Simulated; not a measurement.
Inside a calculation. Model: interface traps by the conductance method, a continuum of levels.

A small program, about 0.01 s, one thread, Intel Xeon 2.30GHz (shared host): `OMP_NUM_THREADS=1 python calculate.py 2030147 2030148 out.jsonl` Printed values are rounded.

MOS capacitor on an n-type substrate; psi is the band bending, negative in depletion; only majority carriers are counted. The traps exchange electrons with the conduction band; their admittance lies in parallel with Cd, and that pair in series with Cox and Rs. w = 2 pi f.

Inputs (values chosen for the exercise); band and dielectric values close to those of silicon: temperature T = 300 K; relative permittivity eps_r = 11.9; donor density Nd = 5.3e16 cm^-3; equivalent oxide thickness EOT = 1.7 nm; band bending psi ps = -0.212 V; capture cross-section for electrons sn = 4.6e-17 cm^2; thermal velocity vth = 2.2e7 cm/s; interface trap density Dit = 2.7e10 cm^-2 eV^-1; series resistance times area Rs = 0 ohm cm^2; signal frequency f = 8200 Hz.

Constants: q = 1.602176634e-19 C, kB = 1.380649e-23 J/K, Vt = kB T/q, eps0 = 8.8541878128e-14 F/cm where lengths are in cm. Results are converted to the units shown.

## Capacitances and time constant

Cox = 3.9 eps0/EOT, LD = sqrt(eps0 eps_r Vt/(q Nd)), u = psi/Vt, Cd = (eps0 eps_r/(sqrt(2) LD)) |exp(u) - 1|/sqrt(exp(u) - u - 1); ns = Nd exp(u); tau = 1/(sn vth ns), Cit = q Dit (Dit per eV).

Cox = 2031.25 nF/cm^2
Cd = 154.978 nF/cm^2
ns = 1.45490e13 cm^-3
tau = 6.79183e-5 s
Cit = 4.32588 nF/cm^2

## Parallel conductance and capacitance

With x = w tau: Gp/w = Cit ln(1 + x^2)/(2 x), Cp = Cd + Cit arctan(x)/x.

x = 3.49930
Gp/w = 1.59696 nF/cm^2
Cp = 156.575 nF/cm^2

The peak of Gp/w lies at x = 1.98 with the height 0.402 Cit; this frequency gives 0.369 Cit.

## What the bridge reads

Z = Rs + 1/(i w Cox) + 1/(Gp + i w Cp); the bridge reads 1/Z = Gm + i w Cm.

Cm = 145.371 nF/cm^2
Gm/w = 1.37656 nF/cm^2

## Extraction from the readings

Ignoring Rs: Gp/w = w Cox^2 Gm/[Gm^2 + w^2 (Cox - Cm)^2].

extracted Gp/w = 1.59696 nF/cm^2

With Rs = 0 this returns Gp/w exactly.
